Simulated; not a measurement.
Worked calculation: scattering rates of a carrier in a spherical band by Fermi's golden rule. Computed by a small Python program that keeps every step. Command: `OMP_NUM_THREADS=1 python calculate.py 3026884 3026885 out.jsonl scatter walk`. One thread of a shared host (Intel(R) Xeon(R) Processor @ 2.30GHz), about 0.01 s of CPU time with the checks. Intermediate numbers are printed to about 5 digits and carried at full precision; extremes and crossings named in words are read from the listed rows.

For isotropic or elastic processes the rate listed is the momentum relaxation rate; for polar optical scattering the out-scattering rate W and the momentum rate W (1 - (k'/k) <cos>) differ. Transfer to upper valleys is left out, so total rates above their minima (about 0.3 eV in GaAs) are too low.

Inputs (values chosen for the exercise, modelled on AlN):

| quantity | value | unit |
|---|---|---|
| effective mass m | 0.33 | m_0 |
| static permittivity eps_s | 8.5 | - |
| high-frequency permittivity eps_inf | 4.6 | - |
| density rho | 3260 | kg/m^3 |
| sound velocity v_l | 10900 | m/s |
| acoustic deformation potential D_A | 8.8 | eV |
| optical phonon energy hbar w | 109 | meV |
| piezoelectric coupling K | 0.096 | - |
| ionised impurity density N_I | 5.7e+17 | 1/cm^3 |
| temperature T | 77 | K |
| carrier energy E | 13 | meV |
| neutral impurity density N_n | 3e+15 | 1/cm^3 |

Crystal: polar. Band: parabolic. Impurity formula: Brooks-Herring. Further scattering: neutral impurities.

Constants: m_0 = 9.1093837015e-31 kg; e = 1.602176634e-19 C; hbar = 1.054571817e-34 J s; k_B = 8.617333262e-05 eV/K; eps_0 = 8.8541878128e-12 F/m; k_B = 1.380649e-23 J/K; hbar = 6.582119569e-16 eV s.

## The band at energy E

Parabolic band: E = hbar^2 k^2/(2 m), speed v = hbar k/m, states per spin, volume and energy g(E) = m k/(2 pi^2 hbar^2). Masses are multiplied by m_0 and all formulas are in SI units.

wave number k = 0.33556 1/nm

speed v = 1.1772e+05 m/s

g(E) = 7.3620e+19 1/(eV cm^3)

## Phonon occupation and screening length

Phonon occupation N_q = 1/(exp(hbar w/(k_B T)) - 1). Debye screening by free carriers of density N_I: L_s = sqrt(eps_s eps_0 k_B T/(e^2 N_I)).

N_q = 7.3412e-08

screening length L_s = 2.3384 nm

Above the threshold emission is favoured over absorption by (N_q + 1)/N_q = exp(hbar w/k_B T) = 1.36e7, apart from the density of final states. Caution: the doping exceeds half the effective density of states of one valley, so Debye screening (where used) and free final states are rough assumptions.

## Acoustic phonons

Acoustic deformation potential (elastic, equipartition, absorption and emission together): 1/tau = 2 pi k_B T D_A^2 g(E)/(hbar rho v_l^2).

acoustic rate = 1.4938e+11 1/s

Caution: the largest acoustic phonon energy 2 hbar v_l k is not small against k_B T, so equipartition is a rough assumption.

## Polar optical phonons

Polar optical, unscreened: W = e^2 w (1/eps_inf - 1/eps_s) m (1 + 2 alpha E') ln|(k + k')/(k - k')| / (4 pi eps_0 hbar^2 k), times N_q for absorption (E' = E + hbar w) and N_q + 1 for emission (E' = E - hbar w > 0), with alpha = 0 for a parabolic band; mean cosine of the angle <cos> = (k^2 + k'^2)/(2 k k') - 1/ln|(k + k')/(k - k')|. Momentum rate of a polar process: W (1 - (k'/k) <cos>).

Polar optical processes at E:

| process | W (1/s) | <cos> | momentum rate (1/s) |
|---|---|---|---|
| optical absorption | 1.5271e+07 | 0.21926 | 5.0137e+06 |
| optical emission | 0 | 0.00000 | 0 |

E lies below hbar w, so emission is forbidden. The 1/q^2 coupling favours forward scattering: for absorption <cos> = 0.22 and the momentum rate is 0.33 times W.

## Ionised impurities

Singly charged impurities, momentum relaxation: 1/tau = N_I e^4 m (1 + 2 alpha E) Phi/(8 pi (eps_s eps_0)^2 hbar^3 k^3), with alpha = 0 for a parabolic band. Brooks-Herring: Phi = ln(1 + b) - b/(1 + b), b = 4 k^2 L_s^2.

b = 2.4629

ionised-impurity rate = 9.5018e+12 1/s

Caution: k times the effective Bohr radius is below 1, so the Born approximation behind the Brooks-Herring rate is rough.

## All rates at E

Piezoelectric (elastic, unscreened, momentum relaxation): 1/tau = e^2 K^2 k_B T m (1 + 2 alpha E)/(2 pi eps_s eps_0 hbar^3 k), with alpha = 0 for a parabolic band. Neutral impurities (Erginsoy): 1/tau = 20 N_n a_B hbar/m, a_B = 4 pi eps_s eps_0 hbar^2/(m e^2). Rates add: 1/tau_m is the sum, and the mean free path is v tau_m.

Momentum relaxation rates:

| process | rate (1/s) | share (%) |
|---|---|---|
| acoustic | 1.4938e+11 | 1.4810 |
| optical absorption | 5.0137e+06 | 4.9709e-05 |
| optical emission | 0 | 0 |
| piezoelectric | 4.0625e+11 | 4.0278 |
| ionised impurity | 9.5018e+12 | 94.207 |
| neutral impurity | 2.8690e+10 | 0.28445 |

momentum relaxation time tau_m = 99.146 fs

mean free path = 11.671 nm

The largest rate is ionised impurity (94 %), then piezoelectric (4 %). Caution: hbar/tau is more than half the carrier energy, so the golden rule and a sharp energy lose their meaning. Caution: Erginsoy's formula holds for k a_B below about 0.5 and for dopants that stay neutral, which means low temperature; elsewhere it is only a rough constant rate.

## Rates against energy

The formulas are those given above.

Momentum relaxation rates (1e12/s) and the total time:

| E (meV) | acoustic | optical absorption | optical emission | piezoelectric | ionised impurity | neutral impurity | tau_m (fs) |
|---|---|---|---|---|---|---|---|
| 11 | 0.1374 | 5.0393e-06 | 0.000 | 0.44164 | 10.359 | 0.028690 | 91.19 |
| 27 | 0.2153 | 4.8470e-06 | 0.000 | 0.28189 | 5.826 | 0.028690 | 157.43 |
| 54 | 0.3044 | 4.5732e-06 | 0.000 | 0.19933 | 3.187 | 0.028690 | 268.82 |
| 98 | 0.4101 | 4.2214e-06 | 0.000 | 0.14796 | 1.751 | 0.028690 | 427.75 |
| 120 | 0.4538 | 4.0765e-06 | 59.275 | 0.13371 | 1.410 | 0.028690 | 16.31 |
| 160 | 0.5240 | 3.8507e-06 | 87.522 | 0.11580 | 1.026 | 0.028690 | 11.21 |
| 240 | 0.6418 | 3.5001e-06 | 83.537 | 0.09455 | 0.645 | 0.028690 | 11.77 |
| 380 | 0.8076 | 3.0753e-06 | 68.087 | 0.07514 | 0.374 | 0.028690 | 14.41 |
| 650 | 1.0562 | 2.5751e-06 | 50.824 | 0.05745 | 0.194 | 0.028690 | 19.17 |
| 1100 | 1.3741 | 2.1137e-06 | 37.704 | 0.04416 | 0.100 | 0.028690 | 25.48 |

The largest rate is ionised impurity from 11.0 to 98.0, optical emission from 120 to 1100 meV. Crossing hbar w = 109 meV opens emission: tau_m goes from 428 to 16.3 fs between the two rows around it. The impurity rate goes between the last rows as E^-1.26, against the E^(-3/2) of unscreened Rutherford scattering; the acoustic rate follows g(E) and grows by a factor 10.0 over the table. At 11 meV hbar/tau exceeds E/2, so the golden rule loses its meaning there. Erginsoy's formula holds for k a_B below about 0.5 and for dopants that stay neutral, which means low temperature; elsewhere it is only a rough constant rate.

Checks made by the program: mean cosine against numerical integration over the angle (relative difference below 1e-10); Brooks-Herring rate against the angular integral of the screened Coulomb matrix element (relative difference below 1e-10).
